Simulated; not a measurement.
Inside a calculation. Model: diffusion-limited precipitation (Ham) of oxygen in silicon, with curvature and internal gettering. Computed by a small Python program that keeps every step. Command: `OMP_NUM_THREADS=1 python calculate.py 3023057 3023058 out.jsonl oxyprecip walk`. One thread of a shared host (Intel(R) Xeon(R) Processor @ 2.30GHz), about 0.02 s of CPU time with the checks. Intermediate numbers are printed to about 6 digits and carried at full precision; extremes and crossings named in words are read from the listed rows.

N equal spheres grow from a supersaturated solution; each draws the steady flux of an isolated sphere, and the matrix concentration C falls as they grow.

Inputs (values chosen for the exercise, modelled on interstitial oxygen and iron in Czochralski silicon):
```
quantity                                 value    unit
oxygen concentration C0                8.8e+17  1/cm^3
solubility prefactor                     1e+23  1/cm^3
solubility energy                         1.52      eV
diffusion prefactor                       0.12  cm^2/s
diffusion energy                          2.54      eV
oxygen density in the precipitate C_p  4.6e+22  1/cm^3
interface energy gamma                    0.34   J/m^2
precipitate density N                  2.1e+11  1/cm^3
starting radius r0                         5.7      nm
temperature T                             1050       C
time t                                      32       h
metal diffusion prefactor              0.00082  cm^2/s
metal diffusion energy                   0.677      eV
gettering temperature T_g                  600       C
```

Constants: k_B = 8.617333262e-05 eV/K; k_B = 1.380649e-23 J/K.

## Solubility, diffusivity and critical radius

C* and D are prefactor x exp(-energy/(k_B T)); S = C0/C*; capillary length l = 2 gamma/(C_p k_B T); critical radius r_c = l/ln S (strain ignored). Temperatures in kelvin are T(C) + 273.15.

solubility C* = 1.62344e+17 1/cm^3

diffusivity D = 2.53813e-11 cm^2/s

supersaturation S = 5.42060

capillary length l = 0.809205 nm

critical radius r_c = 0.478761 nm

r0 is 11.91 times r_c, so the particles grow.

## Ham scales

Final radius without curvature: r_f = (r0^3 + 3 (C0 - C*)/(4 pi N C_p))^(1/3); time constant tau = 1/(4 pi N D r_f). Early law: r^2 = r0^2 + 2 D t (C0 - C*)/C_p.

final radius r_f = 26.1690 nm

time constant tau = 1.58477 h

radius from the early law = 95.6862 nm

The early law passes the final radius, so it has ceased to apply at this time.

## Growth for the time t

dr/dt = D (C - C* exp(l/r))/(C_p r), C = C0 - (4 pi/3) N C_p (r^3 - r0^3), integrated adaptively (tolerance 1e-10); oxygen precipitated = C0 - C, its share of the excess = (C0 - C)/(C0 - C*).

radius r = 26.1074 nm

oxygen precipitated = 7.12546e+17 1/cm^3

share of the excess precipitated = 0.992879

t/tau = 20.2: the excess is nearly exhausted.

## Full kinetics against the limiting laws

Share precipitated = (4 pi/3) N C_p (r^3 - r0^3)/(C0 - C*). Early law as above; Avrami form 1 - exp(-(2t/(3 tau))^(3/2)), which has the early slope for r0 = 0; late law 1 - share proportional to exp(-t/tau). Early-law shares above 1 are formal, as that law ignores depletion.

Course of precipitation:
```
t/tau    t (h)   r (nm)  share, full  share, early law  share, Avrami
0.03   0.04754   6.7508     0.006905       7.17476e-03    2.82443e-03
0.10   0.15848   8.7115     0.026835       2.81551e-02    1.70660e-02
0.20   0.31695  10.8725     0.062024       6.63369e-02    4.75203e-02
0.40   0.63391  14.0673     0.146516       1.65105e-01    1.28645e-01
0.70   1.10934  17.3937     0.286265       3.56803e-01    2.72975e-01
1.00   1.58477  19.7136     0.421519       5.90516e-01    4.19770e-01
1.50   2.37716  22.2480     0.610458       1.05676e+00    6.32121e-01
2.00   3.16955  23.7663     0.746450       1.60452e+00    7.85533e-01
3.00   4.75432  25.2429     0.896470       2.90510e+00    9.40894e-01
4.00   6.33910  25.7879     0.956488       4.43899e+00    9.87153e-01
```

The share grows as t^1.21 between the second and third rows (3/2 for negligible r0). The early law is within 10 % in 3 of the 10 rows. Between the last rows 1 - share decays at a rate 0.87/tau (1/tau in the late limit without curvature). The Avrami form gives 0.632 against 0.610 at 1.5 tau and 0.987 against 0.956 at 4 tau; its exponent keeps growing as t^(3/2), and it leaves out the curvature that keeps some oxygen in solution.

## Gettering of a fast metal

The precipitates act as perfect sinks: tau_g = 1/(4 pi N r D_m) with r after the time t, D_m = prefactor x exp(-energy/(k_B T_g)); mean spacing N^(-1/3).

metal diffusivity D_m = 1.01439e-07 cm^2/s

gettering time tau_g = 1.43088 s

mean spacing = 1.68239 um

Caution: one size class, no nucleation, no strain and no self-interstitials: real distributions coarsen, and the sinks work only while the metal is supersaturated.

Checks made by the program: integration without curvature against Ham's closed form (relative difference 2e-10).
